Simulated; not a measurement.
Capacitances from the charging energies.

Inverse problem. A double dot with total capacitances C1, C2 and mutual capacitance Cm has EC1 = q^2 C2/(C1 C2 - Cm^2), EC2 = q^2 C1/(C1 C2 - Cm^2), ECm = q^2 Cm/(C1 C2 - Cm^2). Find C1, C2 and Cm.

Constants: q = 1.602176634e-19 C. Results are converted to the units shown.

EC1, EC2 and ECm (meV): [1.3056698, 1.2838935, 0.47181953]

Answer. The capacitance matrix is q^2 times the inverse of the energy matrix.

C1 = 141.5 aF
C2 = 143.9 aF
Cm = 52.00 aF

Computed by a small program: `OMP_NUM_THREADS=1 python calculate.py 2470121 2470122 out.jsonl`, one thread of a shared Intel Xeon 2.30GHz, about 0.01 s for the whole run.
